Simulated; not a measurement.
Inside a calculation. Model: p-channel MOS with a buried SiGe layer: buried and surface channels.

Computed by a small program: `OMP_NUM_THREADS=1 python calculate.py 2042015 2042016 out.jsonl`, one thread of a shared Intel Xeon 2.30GHz, about 0.03 s for the whole run. Printed values are rounded.

Gate, insulator, undoped silicon cap (tc), undoped SiGe layer (tw), n-type body with full ionisation. One permittivity for all semiconductor layers. u is the upward band bending at the top of the SiGe layer, where the buried holes p2 sit as a sheet; the surface holes p1 sit at the insulator. Each sheet is one two-dimensional band: p = D Vt ln(1 + exp(eta)), D = m m0 q/(pi hbar^2). E0 = Eg - Vt ln(Nc/Nd) is the height of the Fermi level above the valence edge in the neutral body. Cox = eps0 eox/tox.

Inputs (values chosen for the exercise); band and dielectric values close to those of silicon:
- T = 250 K (temperature)
- Eg = 1.14 eV (band gap)
- eps_r = 11.5 (relative permittivity)
- Nc = 2.13e19 cm^-3 (conduction-band density of states at T)
- eox = 3.9 (relative permittivity of the gate insulator (close to silicon dioxide))
- tox = 4.9 nm (insulator thickness)
- Nd = 1.4e17 cm^-3 (donor density of the body below the channel)
- Vfb = 0.69 V (flat-band voltage)
- x = 0.5 (germanium fraction of the buried layer)
- kv = 0.72 eV (valence-band offset per unit of x)
- tc = 1 nm (silicon cap thickness)
- tw = 4.6 nm (thickness of the SiGe layer)
- m1 = 0.52 m0 (density-of-states mass of holes at the surface)
- m2 = 0.35 m0 (density-of-states mass of holes in the SiGe)
- u1 = 68 cm^2/(V s) (hole mobility at the surface)
- u2 = 350 cm^2/(V s) (hole mobility in the SiGe)
- Eq = 0.04 eV (quantisation energy, taken equal in both channels)
- Vg = -0.85 V (gate voltage)

Constants: q = 1.602176634e-19 C, kB = 1.380649e-23 J/K, hbar = 1.054571817e-34 J s, m0 = 9.1093837015e-31 kg, Vt = kB T/q, eps0 = 8.8541878128e-14 F/cm where lengths are in cm. Results are converted to the units shown.

Range of the model: Fixed quantisation energies and sheet charges are rough: real levels rise with the field, and thin caps let the two channels merge.

## Starting value

u = 0.69 V.

u at the start = 0.69 V

## Iteration 1: new u

Depletion below the SiGe: u - Vt = q Nd W^2/(2 eps0 eps_r) + q Nd W tw/(eps0 eps_r); N_dep = Nd W; eta2 = (u + kv x - Eq - E0)/Vt; us = u + q (N_dep + p2) tc/(eps0 eps_r); eta1 = (us - Eq - E0)/Vt; Vg = Vfb - us - q (N_dep + p1 + p2)/Cox. Newton step u(new) = u - (Vg(u) - Vg)/s, s = dVg/du by central differences over 1e-6 V.

W = 73.4390 nm
N_dep = 1.02815e12 cm^-2
p2 = 9.78656e11 cm^-2
us = 0.721577 V
p1 = 4.08376e5 cm^-2
Vg(u) = -0.487821 V
s = -10.6898
u after iteration 1 = 0.723881 V

## Iteration 2: new u

As before.

W = 75.3855 nm
N_dep = 1.05540e12 cm^-2
p2 = 3.19340e12 cm^-2
us = 0.790735 V
p1 = 1.01211e7 cm^-2
Vg(u) = -1.06670 V
s = -23.8390
u after iteration 2 = 0.714791 V

## Course of the iteration

Stop when the step is below 1e-10 V, or after 40 iterations.

Course of the iteration:

| iteration | u before the step (V) | step (V) |
|---|---|---|
| 1 | 0.69 | 0.0339 |
| 2 | 0.723881 | -9.09e-3 |
| 3 | 0.714791 | -8.04e-4 |
| 4 | 0.713987 | -6.68e-6 |
| 5 | 0.713980 | -4.61e-10 |
| 6 | 0.713980 | 0 |

Converged in 6 iterations.

## Hole sheets and mean mobility

converged u = 0.713980 V

Depletion below the SiGe: u - Vt = q Nd W^2/(2 eps0 eps_r) + q Nd W tw/(eps0 eps_r); N_dep = Nd W; eta2 = (u + kv x - Eq - E0)/Vt; us = u + q (N_dep + p2) tc/(eps0 eps_r); eta1 = (us - Eq - E0)/Vt; Vg = Vfb - us - q (N_dep + p1 + p2)/Cox. Share p2/(p1 + p2); mean mobility (u1 p1 + u2 p2)/(p1 + p2); field in the cap q (N_dep + p2)/(eps0 eps_r).

p2 = 2.35058e12 cm^-2
p1 = 3.43391e6 cm^-2
share in the SiGe = 99.9999 %
mean mobility = 350.000 cm^2/(V s)
field in the cap = 0.534685 MV/cm
drop across the cap = 0.0534685 V

The drop across the cap is 0.149 of the offset kv x = 0.360 eV, so the surface is the shallower well for holes.
